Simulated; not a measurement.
Band-to-band tunnelling and avalanche in a reverse-biased abrupt junction. Changing the reverse bias V_R. Computed by a small Python program. Command: `OMP_NUM_THREADS=1 python calculate.py 3029312 3029313 out.jsonl zener sweep`. One thread of a shared host (Intel(R) Xeon(R) Processor @ 2.30GHz), about 0.02 s of CPU time with the checks.

Direct Kane tunnelling in the local field (for indirect gaps the mass is an effective fit) and one ionisation coefficient for both carriers. N is the doping of the light side, or N_A N_D/(N_A + N_D) for the symmetric junction; the built-in voltage is taken as E_g/e.

Inputs (values chosen for the exercise, modelled on SiGe):
```
quantity                                     value    unit
band gap at 300 K, E_g                       0.902      eV
gap narrowing with temperature, -dE_g/dT      0.29   meV/K
reduced tunnelling mass m_r                   0.13     m_0
permittivity eps                              13.5       -
ionisation prefactor a                     2.7e+06    1/cm
ionisation field at 300 K, b              1.46e+06    V/cm
relative rise of b with temperature            4.8  1e-4/K
effective doping N                         7.9e+16  1/cm^3
temperature T                                  300       K
```

Junction: symmetric.

Constants: eps_0 = 8.8541878128e-12 F/m; e = 1.602176634e-19 C; m_0 = 9.1093837015e-31 kg; hbar = 1.054571817e-34 J s.

Method:
- E_g(T) = E_g - (T - 300 K)(-dE_g/dT); b(T) = b [1 + (rise)(T - 300 K)]; w = sqrt(2 eps eps_0 (V_R + E_g/e)/(e N)); F_m = 2 (V_R + E_g/e)/w; the field falls linearly from F_m to 0 on both sides.
- Kane: G(F) = A F^2 exp(-B/F), A = e^2 sqrt(m_r)/(18 pi hbar^2 sqrt(E_g)), B = pi sqrt(m_r) E_g^(3/2)/(2 e hbar), SI units; J = e int G dx x V_R/(V_R + E_g/e), the last factor making J vanish at zero bias; int G dx = (w/F_m) int_0^F_m G dF by 64 Gauss-Legendre points.
- Avalanche: I = (w/F_m) int_0^F_m a exp(-b/F) dF by 64 Gauss-Legendre points, M = 1/(1 - I), breakdown at I = 1.

One run for each value:
```
reverse bias V_R (V)  tunnel current density (A/cm^2)  peak field F_m (MV/cm)   B/F_m  ionisation integral I
0.065                                      3.9699e-50                 0.14311  122.82              0.0001122
0.092                                      3.0963e-49                 0.14509  121.14              0.0001324
0.130                                      4.3125e-48                 0.14784  118.89              0.0001652
0.180                                      1.0078e-46                 0.15138  116.11              0.0002175
0.260                                      9.1269e-45                 0.15687  112.04              0.0003257
0.370                                      2.0123e-42                 0.16413  107.09              0.0005341
0.520                                      1.0478e-39                 0.17354  101.28              0.0009584
0.740                                      1.9383e-36                 0.18648   94.25              0.0019599
1.000                                      2.4057e-33                 0.20070   87.57              0.0039016
```

Describe and explain the trends.

Over the rows, tunnel current density (A/cm^2) rises from 3.97e-50 to 2.41e-33 (exponent d ln y / d ln x 5.9 between the first rows and 24 between the last); peak field F_m (MV/cm) rises from 0.143 to 0.201 (exponent d ln y / d ln x 0.040 between the first rows and 0.24 between the last); B/F_m falls from 123 to 87.6 (exponent d ln y / d ln x -0.040 between the first rows and -0.24 between the last). Between the last rows ln(J) against 1/F_m has the slope -18.7 MV/cm, to be set beside -B = -17.6; the prefactors make up the rest.

Caution (rows 0.0650, 0.0920, 0.130, 0.180, 0.260, 0.370, 0.520, 0.740): V_R is below E_g/e, so the field drops by more than a quarter along the tunnelling path and the local Kane formula overestimates the current.

Extremes, crossings and ranges named in words are read from the listed rows.
